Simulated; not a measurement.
Ellingham lines: oxide stability, oxygen pressures, gas ratios and reactions at interfaces: one step, computed by a small program. Command: `OMP_NUM_THREADS=1 python calculate.py 3020201 3020202 out.jsonl elling walk`. One thread of a shared host (Intel(R) Xeon(R) Processor @ 2.30GHz), about 0.01 s of CPU time with the checks.

dG = dH - T dS with constant dH and dS, pure solids at unit activity unless said otherwise, pressures in bar. The gas reaction is 2 CO + O2 -> 2 CO2. Melting, changes of phase, lower oxides and carbides, which would bend or add lines, are left out.

Question. The gas buffer. log10 p(O2) of the gas = dG_gas/(R T ln 10) - 2 log10(ratio); an oxide is in equilibrium with the ratio log10 r* = (dG_gas - dG_oxide)/(2 R T ln 10).

Inputs (values chosen for the exercise, modelled on HfO2 (oxide 1) and SiO2 (oxide 2)):

| quantity | value | unit |
|---|---|---|
| dH of the gas reaction | -565 | kJ/mol O2 |
| dS of the gas reaction | -174 | J/(mol K) |
| temperature T | 1225 | K |
| gas ratio supplied, reducing over oxidising | 14 | - |

Reactions per mole of O2: Hf + O2 -> oxide 1; Si + O2 -> oxide 2. Gas buffer: CO/CO2.

dG of oxide 1 = -910.15 kJ/mol O2

dG of oxide 2 = -693.55 kJ/mol O2

Constants: R = 8.314462618 J/(mol K).

Give: dG of the gas reaction; log10 p(O2) of the gas; log10 r* of oxide 1; log10 r* of oxide 2.

Answer.

dG of the gas reaction = -351.85 kJ/mol O2

log10 p(O2) of the gas = -17.30

log10 r* of oxide 1 = 11.90

log10 r* of oxide 2 = 7.285
